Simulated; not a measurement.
Cylindrical quantum wire, step by step. Values are carried at full precision from step to step, so a last printed digit may differ when a step is redone from the rounded ones.

With hard walls E = c (x/R)^2/mw, x a zero of J_m: (1,0) 2.404826; (2,0) 5.520078; (1,1) 3.831706; (2,1) 7.015587; (1,2) 5.135622; (2,2) 8.417244; (1,3) 6.380162; (2,3) 9.761023.

Constants: hbar^2/2m0 = 3.80998211 eV angstrom^2.

Inputs chosen for the exercise (near those of a GaAs wire in AlAs, Gamma valley only: the X edge of AlAs, about 0.2 eV up, is left out; not measured data):
- R = 45 angstrom (radius)
- mw = 0.0658 m0 (mass inside)
- V0 = 0.969 eV (barrier height)
- mb = 0.155 m0 (mass outside)
- E = 0.0901 eV (trial energy)

## Hard-wall levels

The six lowest of these, with their orbital degeneracy; c = hbar^2/2m0.

Hard walls:
```
state  degeneracy       x  E (eV)
(1,0)           1  2.4048  0.1654
(1,1)           2  3.8317  0.4198
(1,2)           2  5.1356  0.7542
(2,0)           1  5.5201  0.8713
(1,3)           2  6.3802  1.1640
(2,1)           2  7.0156  1.4073
```

The ballistic conductance steps are 2, 4, 4, 2 e^2/h as EF passes the first four edges (spin included, one valley). The real barrier, V0 = 0.969 eV, lies below 2 values at the end of the list.

## The matching condition at a trial energy

A cylinder of radius R, isotropic masses, c = hbar^2/2m0, k = sqrt(mw E/c), kappa = sqrt(mb (V0 - E)/c). State (n, m) is J_m(k r) inside and K_m(kappa r) outside; psi and psi'/m are continuous: (k/mw) J_m'(kR)/J_m(kR) = (kappa/mb) K_m'(kappa R)/K_m(kappa R).

Both sides for the lowest state, with J_0' = -J_1 and K_0' = -K_1.

k R = 1.7751
kappa R = 8.5092
left side = -0.9826 1/angstrom
right side = -1.2897 1/angstrom

The left side falls with E and the right side rises; here the left is the larger, so the level lies above the trial energy.

## Bound levels

All roots below V0 for angular numbers 0 to 3, two each at most; the last column is the ratio to the hard-wall level.

Finite barrier:
```
state  degeneracy  E (eV)     k R  E/E(hard)
(1,0)           1  0.1019  1.8873      0.616
(1,1)           2  0.2619  3.0262      0.624
(1,2)           2  0.4716  4.0611      0.625
(2,0)           1  0.5566  4.4120      0.639
(1,3)           2  0.7208  5.0209      0.619
(2,1)           2  0.8904  5.5803      0.633
```

6 levels of these are bound; the lowest reaches 62 % of its hard-wall value.

## Checks

- Lowest level by radial finite differences against the matching condition, eV: both 0.1019.

A small program; command `OMP_NUM_THREADS=1 python calculate.py 1252165 1252166 out.jsonl`; about 0.06 s on one thread of a shared Intel(R) Xeon(R) Processor @ 2.30GHz.
